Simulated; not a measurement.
Comparisons within one model: six-band k.p model of the valence band of a wurtzite crystal. A value that a table varies takes the place of the one given here.

At k = 0: E1 = D1c + D2c + Te + Le (pure HH); E2, E3 = Le + u +/- sqrt(u^2 + 2 D3c^2), u = (D1c - D2c + Te)/2, D1c = Dcr, D2c = D3c = Dso/3. The weight of LH in state 2 is fL = (E2 - Le)^2/((E2 - Le)^2 + 2 D3c^2). Relative strengths of transitions to the conduction band: for E perpendicular to c (TE) 1/2, fL/2, (1 - fL)/2; for E along c (TM) 0, 1 - fL, fL, with one momentum element for both directions.

Strain of a c-plane layer: exx = eyy = e_par, ezz = -2 (C13/C33) e_par; Le = D1 ezz + D2 (exx + eyy), Te = D3 ezz + D4 (exx + eyy).

Conduction edge: Ec = (top of the unstrained valence band) + Eg + (a1 + D1) ezz + (a2 + D2)(exx + eyy).
Constants: kB = 8.617333262e-05 eV/K.

Parameters, chosen for this exercise (near those of GaN; the results hold for these values, not for the real material): Dcr = 0.0178 eV (crystal-field splitting); Dso = 0.0174 eV (spin-orbit splitting); Eg = 3.501 eV (direct gap at Gamma from the top of the unstrained valence band); a1 = -4.85 eV (gap potential along c); a2 = -11.29 eV (gap potential in the plane); D1 = -3.78 eV; D2 = 4.38 eV; D3 = 8.44 eV; D4 = -3.98 eV; C13 = 105 GPa; C33 = 408 GPa; T = 100 K (temperature); e_par = -0.0106 (exx = eyy of a c-plane layer).

## Strain and the order of the valence edges

Edges from the unstrained top. Degree of polarisation (TE - TM)/(TE + TM), each state weighted by exp(E/kT) alone (equal densities of states).

Results:
```
e_par (%)  E1 (meV)  E2 (meV)  E3 (meV)     fL  lowest transition (eV)  polarisation
-2.00          32.0      20.6    -238.0  0.999                  3.6566         0.999
-1.50          24.0      12.7    -184.5  0.998                  3.6177         0.999
-1.00          16.0       4.9    -131.2  0.996                  3.5788         0.997
-0.50           8.0      -2.7     -78.0  0.988                  3.5399         0.989
0.00            0.0      -7.4     -27.8  0.795                  3.5010         0.701
0.50           -8.0      31.3     -20.9  0.025                  3.4229        -0.962
1.00          -16.0      84.1     -28.2  0.005                  3.3232        -0.995
1.50          -24.0     137.4     -36.0  0.002                  3.2230        -0.998
2.00          -32.0     190.8     -43.9  0.001                  3.1226        -0.999
```

E1 = E2 requires Dcr + Te = 0, which here falls at e_par = 0.14 %, inside the sweep: state 1 is on top for smaller e_par and state 2 beyond. The polarisation goes from +1.00 to -1.00 and changes sign between 0.00 and 0.50 %; the lowest transition moves by -133 meV per 1 % on average.

## Crystal field against spin-orbit coupling

No strain; Dcr is varied.

Results:
```
Dcr (meV)  Dcr/Dso  E1 (meV)  E2 (meV)  E3 (meV)  E1 - E2 (meV)  E1 - E3 (meV)     fL
-46.4        -2.67     -40.6       1.3     -53.5          -41.9           12.9  0.023
-23.2        -1.33     -17.4       2.2     -31.2          -19.6           13.8  0.065
-11.6        -0.67      -5.8       3.3     -20.7           -9.1           14.9  0.136
-5.8         -0.33       0.0       4.2     -15.8           -4.2           15.8  0.211
0.0           0.00       5.8       5.8     -11.6            0.0           17.4  0.333
5.8           0.33      11.6       8.2      -8.2            3.4           19.8  0.500
11.6          0.67      17.4      11.6      -5.8            5.8           23.2  0.667
23.2          1.33      29.0      20.7      -3.3            8.3           32.3  0.864
46.4          2.67      52.2      42.2      -1.6           10.0           53.8  0.964
```

At Dcr = 0 the cubic pattern returns: E1 = E2, E3 lies Dso = 17.4 meV lower and fL = 0.333 (1/3). For large positive Dcr, E1 - E2 tends to 2 Dso/3 = 11.6 meV (last row 10.0) and state 2 turns LH-like; for negative Dcr state 2 rises to the top and turns CH-like (98 % in the first row). In every row the two splittings add up to Dcr + Dso and multiply to (2/3) Dcr Dso.

## What each parameter does

Splittings at k = 0 under the strain, fL and the lowest transition. Each row changes one parameter from the base and keeps the others.

Results:
```
case              E1 - E2 (meV)  E1 - E3 (meV)      fL  lowest transition (eV)
base                      11.13         154.49  0.9967                  3.5835
C33 = 326.4 GPa           11.16         165.97  0.9972                  3.5653
a1 = -3.88 eV             11.13         154.49  0.9967                  3.5888
C13 = 84 GPa              11.10         145.32  0.9963                  3.5980
D1 = -4.536 eV            11.13         154.49  0.9967                  3.5835
a2 = -13.548 eV           11.13         154.49  0.9967                  3.6313
Dcr = 0.02136 eV          11.14         158.04  0.9969                  3.5835
D4 = -3.184 eV            11.07         137.68  0.9958                  3.6003
D2 = 3.504 eV             11.13         154.49  0.9967                  3.5835
```

The largest shifts from the base row, up to three for each result and ties (the steps differ in size, so this ranks the rows, not the parameters). E1 - E2 (meV): D4 -0.06, C33 +0.04, C13 -0.03; unchanged at the printed digits by a1, D1, a2 and D2. E1 - E3 (meV): D4 -16.81, C33 +11.48, C13 -9.18; unchanged at the printed digits by a1, D1, a2 and D2. fL: D4 -0.0009, C33 +0.0005, C13 -0.0005; unchanged at the printed digits by a1, D1, a2 and D2. lowest transition (eV): a2 +0.0479, C33 -0.0181, D4 +0.0169; unchanged at the printed digits by D1, Dcr and D2. D1 and D2 shift all valence edges and the conduction edge alike, so they drop out of splittings and transitions.

(a small program, `OMP_NUM_THREADS=1 python calculate.py 1051210 1051211 out.jsonl`, Intel(R) Xeon(R) Processor @ 2.30GHz, 1 thread, shared host, about 0.01 s.)
